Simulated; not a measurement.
Worked calculation: thermodynamics of metal silicides: hull, first phase, silicon consumed, nucleation and stability against SiO2. Computed by a small Python program that keeps every step. Command: `OMP_NUM_THREADS=1 python calculate.py 3019965 3019966 out.jsonl silphase walk`. One thread of a shared host (Intel(R) Xeon(R) Processor @ 2.30GHz), about 0.01 s of CPU time with the checks. Intermediate numbers are printed to about 7 digits and carried at full precision; extremes and crossings named in words are read from the listed rows.

Entropies of formation of the solids are neglected, so heats stand for free energies. Si fractions: M2Si 0.3333, MSi 0.5000, MSi2 0.6667.

Inputs (values chosen for the exercise, for a model metal):

| quantity | value | unit |
|---|---|---|
| heat of formation of M2Si | -44.4 | kJ/mol atoms |
| heat of formation of MSi | -59.7 | kJ/mol atoms |
| heat of formation of MSi2 | -23.8 | kJ/mol atoms |
| molar volume of M | 9.09 | cm^3/mol |
| molar volume of Si | 12.06 | cm^3/mol |
| Si fraction x_e at the lowest liquidus | 0.36 | - |
| metal thickness t | 7 | nm |
| silicon available t_Si | 10 | nm |
| dG of SiO2 at 900 K per mole of O2 | -750 | kJ/mol |
| dG of the oxide of M at 900 K per mole of O2 | 72.3 | kJ/mol |

Phases: M2Si, MSi, MSi2.

volumes of the three phases per mole of M (cm^3/mol): 13.2  18.1  28.5

resistivities of the three phases (microohm cm): 54  13  38

## Which phases are stable

A phase is stable if it lies below every straight line between a phase on its left and one on its right (M and Si at zero). Distance = its heat less the lowest such line, negative for a stable phase.

distance to the lowest tie line (kJ/mol atoms): M2Si -4.6, MSi -25.6, MSi2 16.0

Unstable against decomposition into neighbours: MSi2.

## First phase

Effective heat of formation: at the interface the mixture has the Si fraction x_e; the limiting element scales the heat, H_eff = H x_e/x if x_e < x, H (1 - x_e)/(1 - x) otherwise. The rule names the most negative as the first phase; its restriction to congruently melting phases is left out here.

H_eff (kJ/mol atoms): M2Si -42.624, MSi -42.984, MSi2 -12.852

most negative H_eff = -42.984 kJ/mol atoms

The rule picks MSi, ahead of M2Si by 0.4 kJ/mol. The rule is empirical and ignores nucleation barriers.

## Thickness, silicon consumed, volume change, sheet resistance

Per phase M_a Si_b, for ample silicon (not limited to t_Si): silicide thickness = t V/V_M; silicon consumed = t (b/a) V_Si/V_M; net volume change = V/(V_M + (b/a) V_Si) - 1; the top surface lies (silicide thickness - silicon consumed) above the old interface; sheet resistance = resistivity/thickness.

Films:

| phase | thickness (nm) | Si consumed (nm) | volume change (%) | top above old interface (nm) | sheet resistance (ohm) |
|---|---|---|---|---|---|
| M2Si | 10.16502 | 4.64356 | -12.69841 | 5.521452 | 53.12338 |
| MSi | 13.93839 | 9.28713 | -14.42080 | 4.651265 | 9.32676 |
| MSi2 | 21.94719 | 18.57426 | -14.18248 | 3.372937 | 17.31429 |

silicon consumed by MSi = 9.287129 nm

sheet resistance of MSi = 9.326756 ohm

For a given sheet resistance the silicon consumed goes as resistivity x (b/a)/V: M2Si 2.05, MSi 0.718, MSi2 2.67. It is least for MSi, which matters on shallow junctions and thin silicon. All three reactions shrink the total volume.

## End state on a thin silicon layer

Overall Si fraction x0 = (t_Si/V_Si)/(t_Si/V_Si + t/V_M). In equilibrium the two stable phases that bracket x0 share the atoms by the lever rule.

overall Si fraction x0 = 0.5184805

End state: MSi + Si

share of atoms in the Si-richer phase = 0.03696099

## Metal on SiO2

Per mole of O2: M + SiO2 -> oxide of M + (1/b) M_a Si_b has dG = G(oxide of M) - G(SiO2) + ((a + b)/b) H for each silicide; without silicide the last term is absent.

dG without silicide = 822.3 kJ/mol O2

dG with silicide (kJ/mol O2): M2Si 689.1, MSi 702.9, MSi2 786.6

lowest dG = 689.1 kJ/mol O2

The metal is stable on SiO2 (a tie line joins them), which helps in self-aligned silicide steps; adhesion to the oxide is then often poor.

## First phase against the interface composition

The formulas are those given above.

H_eff (kJ/mol atoms):

| x_e | M2Si | MSi | MSi2 | first phase |
|---|---|---|---|---|
| 0.10 | -13.320 | -11.940 | -3.570 | M2Si |
| 0.20 | -26.640 | -23.880 | -7.140 | M2Si |
| 0.30 | -39.960 | -35.820 | -10.710 | M2Si |
| 0.36 | -42.624 | -42.984 | -12.852 | MSi |
| 0.42 | -38.628 | -50.148 | -14.994 | MSi |
| 0.48 | -34.632 | -57.312 | -17.136 | MSi |
| 0.54 | -30.636 | -54.924 | -19.278 | MSi |
| 0.60 | -26.640 | -47.760 | -21.420 | MSi |
| 0.66 | -22.644 | -40.596 | -23.562 | MSi |
| 0.75 | -16.650 | -29.850 | -17.850 | MSi |

Each phase is a triangle with its apex at its own composition. In order of x_e the first phase is M2Si, then MSi. On either side of all three the ranking is that of H/x (Si-poor) or H/(1 - x) (Si-rich).

Checks made by the program: conservation of silicon atoms (relative difference below 1e-10).
